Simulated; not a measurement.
What moves the results: six-band k.p model of the valence band of a wurtzite crystal. A value that a table varies takes the place of the one given here.

At k = 0: E1 = D1c + D2c + Te + Le (pure HH); E2, E3 = Le + u +/- sqrt(u^2 + 2 D3c^2), u = (D1c - D2c + Te)/2, D1c = Dcr, D2c = D3c = Dso/3. The weight of LH in state 2 is fL = (E2 - Le)^2/((E2 - Le)^2 + 2 D3c^2). Relative strengths of transitions to the conduction band: for E perpendicular to c (TE) 1/2, fL/2, (1 - fL)/2; for E along c (TM) 0, 1 - fL, fL, with one momentum element for both directions.

Strain of a c-plane layer: exx = eyy = e_par, ezz = -2 (C13/C33) e_par; Le = D1 ezz + D2 (exx + eyy), Te = D3 ezz + D4 (exx + eyy).

Conduction edge: Ec = (top of the unstrained valence band) + Eg + (a1 + D1) ezz + (a2 + D2)(exx + eyy).
Constants: kB = 8.617333262e-05 eV/K.

Inputs chosen for the exercise (near those of AlN; not measured data): Dcr = -0.1605 eV (crystal-field splitting); Dso = 0.0195 eV (spin-orbit splitting); Eg = 6.312 eV (direct gap at Gamma from the top of the unstrained valence band); a1 = -3.43 eV (gap potential along c); a2 = -11.72 eV (gap potential in the plane); D1 = -16.83 eV; D2 = 8.01 eV; D3 = 9.1 eV; D4 = -3.89 eV; C13 = 109 GPa; C33 = 382 GPa; T = 200 K (temperature); e_par = -0.0143 (exx = eyy of a c-plane layer).

## Strain and the order of the valence edges

Edges from the unstrained top. Degree of polarisation (TE - TM)/(TE + TM), each state weighted by exp(E/kT) alone (equal densities of states).

Results:
```
e_par (%)  E1 (meV)  E2 (meV)  E3 (meV)     fL  lowest transition (eV)  polarisation
-0.80        -255.7    -204.2    -270.0  0.020                  6.4831        -0.911
-0.60        -230.4    -153.3    -244.4  0.010                  6.4405        -0.973
-0.40        -205.1    -102.3    -218.8  0.006                  6.3977        -0.990
-0.20        -179.8     -51.2    -193.4  0.004                  6.3549        -0.995
0.00         -154.5       0.0    -168.0  0.003                  6.3120        -0.997
0.20         -129.2      51.2    -142.6  0.002                  6.2691        -0.998
0.40         -103.9     102.4    -117.3  0.002                  6.2262        -0.998
0.60          -78.6     153.6     -91.9  0.001                  6.1833        -0.999
0.80          -53.3     204.8     -66.6  0.001                  6.1403        -0.999
```

How do the results move?

E1 = E2 requires Dcr + Te = 0, which here falls at e_par = -1.24 %, outside the sweep, so state 2 stays on top. The polarisation goes from -0.91 to -1.00; the lowest transition moves by -214 meV per 1 % on average.

## Crystal field against spin-orbit coupling

No strain; Dcr is varied.

Results:
```
Dcr (meV)  Dcr/Dso  E1 (meV)  E2 (meV)  E3 (meV)  E1 - E2 (meV)  E1 - E3 (meV)     fL
-52.0        -2.67     -45.5       1.4     -59.9          -46.9           14.4  0.023
-26.0        -1.33     -19.5       2.4     -34.9          -21.9           15.4  0.065
-13.0        -0.67      -6.5       3.7     -23.2          -10.2           16.7  0.136
-6.5         -0.33       0.0       4.8     -17.8           -4.8           17.8  0.211
0.0           0.00       6.5       6.5     -13.0            0.0           19.5  0.333
6.5           0.33      13.0       9.2      -9.2            3.8           22.2  0.500
13.0          0.67      19.5      13.0      -6.5            6.5           26.0  0.667
26.0          1.33      32.5      23.2      -3.7            9.3           36.2  0.864
52.0          2.67      58.5      47.3      -1.8           11.2           60.3  0.964
```

How do the results move?

At Dcr = 0 the cubic pattern returns: E1 = E2, E3 lies Dso = 19.5 meV lower and fL = 0.333 (1/3). For large positive Dcr, E1 - E2 tends to 2 Dso/3 = 13.0 meV (last row 11.2) and state 2 turns LH-like; for negative Dcr state 2 rises to the top and turns CH-like (98 % in the first row). In every row the two splittings add up to Dcr + Dso and multiply to (2/3) Dcr Dso.

## What each parameter does

Splittings at k = 0 under the strain, fL and the lowest transition. Each row changes one parameter from the base and keeps the others.

Results:
```
case              E1 - E2 (meV)  E1 - E3 (meV)      fL  lowest transition (eV)
base                       9.21          35.31  0.8548                  6.5882
a2 = -14.064 eV            9.21          35.31  0.8548                  6.6552
a1 = -2.744 eV             9.21          35.31  0.8548                  6.5938
C33 = 458.4 GPa            6.38          25.76  0.6584                  6.6052
D1 = -13.464 eV            9.21          35.31  0.8548                  6.5882
D2 = 6.408 eV              9.21          35.31  0.8548                  6.5882
Dcr = -0.1926 eV          -5.22          17.64  0.2029                  6.6150
C13 = 87.2 GPa             5.46          24.21  0.5977                  6.6086
Dso = 0.0234 eV           10.22          38.20  0.8076                  6.5871
```

What can be read from the table?

The largest shifts from the base row, up to three for each result and ties (the steps differ in size, so this ranks the rows, not the parameters). E1 - E2 (meV): Dcr -14.43, C13 -3.75, C33 -2.83; unchanged at the printed digits by a2, a1, D1 and D2. E1 - E3 (meV): Dcr -17.67, C13 -11.10, C33 -9.54; unchanged at the printed digits by a2, a1, D1 and D2. fL: Dcr -0.6519, C13 -0.2571, C33 -0.1964; unchanged at the printed digits by a2, a1, D1 and D2. lowest transition (eV): a2 +0.0670, Dcr +0.0268, C13 +0.0205; unchanged at the printed digits by D1 and D2. D1 and D2 shift all valence edges and the conduction edge alike, so they drop out of splittings and transitions.

Computed by a small Python program: `OMP_NUM_THREADS=1 python calculate.py 1080683 1080684 out.jsonl` (the numbers bound the seed that draws the inputs); one thread of a shared host (Intel(R) Xeon(R) Processor @ 2.30GHz), about 0.01 s for the whole set of steps.

Time and hardware: the run behind this took under 0.01 s on one thread of Intel Xeon at 2.3 GHz. The machine was shared with other jobs, which can slow a run.
